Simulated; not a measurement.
p-channel MOS with a buried SiGe layer: buried and surface channels: one step of the calculation.

Gate, insulator, undoped silicon cap (tc), undoped SiGe layer (tw), n-type body with full ionisation. One permittivity for all semiconductor layers. u is the upward band bending at the top of the SiGe layer, where the buried holes p2 sit as a sheet; the surface holes p1 sit at the insulator. Each sheet is one two-dimensional band: p = D Vt ln(1 + exp(eta)), D = m m0 q/(pi hbar^2). E0 = Eg - Vt ln(Nc/Nd) is the height of the Fermi level above the valence edge in the neutral body. Cox = eps0 eox/tox.

Task. New u. Depletion below the SiGe: u - Vt = q Nd W^2/(2 eps0 eps_r) + q Nd W tw/(eps0 eps_r); N_dep = Nd W; eta2 = (u + kv x - Eq - E0)/Vt; us = u + q (N_dep + p2) tc/(eps0 eps_r); eta1 = (us - Eq - E0)/Vt; Vg = Vfb - us - q (N_dep + p1 + p2)/Cox. Newton step u(new) = u - (Vg(u) - Vg)/s, s = dVg/du by central differences over 1e-6 V.

Inputs (values chosen for the exercise); band and dielectric values close to those of silicon:
- T = 300 K (temperature)
- Eg = 1.14 eV (band gap)
- eps_r = 11.7 (relative permittivity)
- Nc = 2.85e19 cm^-3 (conduction-band density of states at T)
- eox = 3.9 (relative permittivity of the gate insulator (close to silicon dioxide))
- tox = 2.7 nm (insulator thickness)
- Nd = 2.7e17 cm^-3 (donor density of the body below the channel)
- Vfb = 0.15 V (flat-band voltage)
- x = 0.42 (germanium fraction of the buried layer)
- kv = 0.76 eV (valence-band offset per unit of x)
- tc = 1.8 nm (silicon cap thickness)
- tw = 3.9 nm (thickness of the SiGe layer)
- m1 = 0.48 m0 (density-of-states mass of holes at the surface)
- m2 = 0.32 m0 (density-of-states mass of holes in the SiGe)
- Eq = 0.03 eV (quantisation energy, taken equal in both channels)
- Vg = -1.46 V (gate voltage)

Constants: q = 1.602176634e-19 C, kB = 1.380649e-23 J/K, hbar = 1.054571817e-34 J s, m0 = 9.1093837015e-31 kg, Vt = kB T/q, eps0 = 8.8541878128e-14 F/cm where lengths are in cm. Results are converted to the units shown.

u after iteration 2 = 0.76759541 V

Give: W; N_dep; p2; us; p1; Vg(u); s; u after iteration 3.

Result.

W = 55.831 nm
N_dep = 1.5074e12 cm^-2
p2 = 5.7131e12 cm^-2
us = 0.96861 V
p1 = 2.2158e11 cm^-2
Vg(u) = -1.7509 V
s = -21.960
u after iteration 3 = 0.75435 V

Range of the model: Fixed quantisation energies and sheet charges are rough: real levels rise with the field, and thin caps let the two channels merge.

Computed by a small program: `OMP_NUM_THREADS=1 python calculate.py 2042116 2042117 out.jsonl`, one thread of a shared Intel Xeon 2.30GHz, about 0.02 s for the whole run.
